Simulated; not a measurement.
Silicon, its oxide and volatile SiO: active and passive oxidation, oxide removal in vacuum and hydrogen: one step, computed by a small program.

Ideal gases, pure solids, standard pressure 1e5 Pa; N_Si = 49.9 atoms/nm^3, N_ox = 22.1 SiO2/nm^3, masses SiO 44.085 u and O2 31.998 u.

Task: Active or passive. At the Si/SiO2 contact p_eq(SiO) = 1e5 Pa x exp[-(dH - T dS)/(2 R T)]. Molecular flow: each O2 that sticks makes two SiO. The surface stays bare (active) while 2 s p_ox/sqrt(M_O2) < alpha p_eq/sqrt(M_SiO), so p_c = alpha p_eq sqrt(M_O2/M_SiO)/(2 s). Etch rate when active = 2 s x flux of O2/N_Si. p_ox = y p.

Inputs (values chosen for the exercise, modelled on the Si-O-H system):
```
quantity,value,unit
dH of Si + SiO2 -> 2 SiO(g),696.9,kJ/mol
dS of Si + SiO2 -> 2 SiO(g),331,J/(mol K)
temperature T,1020,K
total pressure p,1,Pa
oxidant fraction y,82,ppm
sticking coefficient s,0.0051,-
evaporation coefficient alpha of SiO,0.02,-
```

Ambient: O2 at low pressure (molecular flow).

Constants: R = 8.314462618 J/(mol K); u = 1.6605390666e-27 kg; k_B = 1.380649e-23 J/K.

Give: oxidant pressure p_ox; critical pressure p_c; p_ox/p_c; etch rate at min(p_ox, p_c); temperature above which the surface stays bare.

Result:

oxidant pressure p_ox = 8.20e-05 Pa

critical pressure p_c = 1.0558e-04 Pa

p_ox/p_c = 0.77666

etch rate at min(p_ox, p_c) = 0.014667 nm/min

temperature above which the surface stays bare = 1013.8 K

Active: the surface is free of oxide and is etched in step with the oxidant pressure. Caution: near the boundary oxide covers the surface in patches, and roughening and pitting are worst.
